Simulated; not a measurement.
# Changing the temperature T

Model: polytypes and stacking faults of a tetrahedral semiconductor in an axial Ising model with couplings up to third neighbours. Computed by a small Python program. Command: `OMP_NUM_THREADS=1 python calculate.py 3009933 3009934 out.jsonl polytype sweep`. One thread of a shared host (Intel(R) Xeon(R) Processor @ 2.30GHz), about 0.01 s of CPU time with the checks.

Each double layer has s = +1 or -1 for the sense of its stacking step; E per pair of atoms = E0 - sum_n J_n <s_i s_(i+n)>, n = 1, 2, 3. Hexagonality h = (1 - <s_i s_(i+1)>)/2.

Inputs (values chosen for the exercise, of the order of those of SiC for J, a, G and the gaps): J1 = 2.49 meV/pair; J2 = -3.3 meV/pair; J3 = -0.22 meV/pair; basal lattice constant a = 3.08 angstrom; binding energy of the fault level E_b = 0.26 eV; in-plane mass m = 0.27 m0; effective density of states N_c at 300 K = 3.3e+19 1/cm^3; electron density n = 4.4e+16 1/cm^3.

Host polytype: 4H.

fault coefficients k_n, rows single Shockley (31), double Shockley (62), Frank-type (32), columns J1, J2, J3:
$$\begin{pmatrix}
0 & -4 & 0 \\
-4 & -8 & 0 \\
-1 & -2 & 3
\end{pmatrix}$$

Constants: 1 eV/angstrom^2 = 16.02176634 J/m^2; m_0 = 9.1093837015e-31 kg; hbar = 1.054571817e-34 J s; k_B = 1.380649e-23 J/K; k_B = 8.617333262e-05 eV/K.

Method:
- Faults in 4H: the sequences single Shockley (31) (+++-), double Shockley (62) (++++++--), Frank-type (32) (+++--) are put between perfect repeats; k_n = (layers x C_n of the host) - sum_i s_i s_(i+n). gamma = sum k_n J_n/A, A = (sqrt 3/2) a^2; 1 meV/angstrom^2 = 16.02177 mJ/m^2.
- The fault binds electrons in a two-dimensional band E_b below the conduction edge, g2 = m m0/(pi hbar^2) for one valley. With the Fermi level held by the bulk, eta = ln[n/N_c(T)], N_c(T) = N_c (T/300)^1.5, the grand potential falls by g2 (k_B T)^2 F1(x), x = eta + E_b/(k_B T), F1(x) = integral from 0 to infinity of ln(1 + exp(x - t)) dt; sheet density g2 k_B T ln(1 + e^x). Band bending by the trapped charge is left out, so the gain is an upper bound.
- Net fault energy = gamma of the single Shockley (31) fault less the electronic gain.

One run for each value:
```
temperature T (K)  electronic gain (mJ/m^2)  sheet density (1/cm^2)  net fault energy (mJ/m^2)        x
250                              1.5107e+00              1.3912e+13                     24.232   5.7221
406                              2.4423e-01              3.5033e+12                     25.498   0.3575
562                              4.6033e-02              5.7781e+11                     25.697  -2.1930
719                              1.6466e-02              1.6489e+11                     25.726  -3.7348
875                              8.6291e-03              7.1279e+10                     25.734  -4.7775
1030                             5.5784e-03              3.9189e+10                     25.737  -5.5411
1190                             4.0458e-03              2.4612e+10                     25.739  -6.1515
1340                             3.2330e-03              1.7469e+10                     25.739  -6.6134
1500                             2.6906e-03              1.2989e+10                     25.740  -7.0228
```

Over the rows, electronic gain (mJ/m^2) falls from 1.51 to 0.00269 (exponent d ln y / d ln x -3.8 between the first rows and -1.6 between the last); sheet density (1/cm^2) falls from 1.39e13 to 1.30e10 (exponent d ln y / d ln x -2.8 between the first rows and -2.6 between the last); net fault energy (mJ/m^2) rises from 24.2 to 25.7.
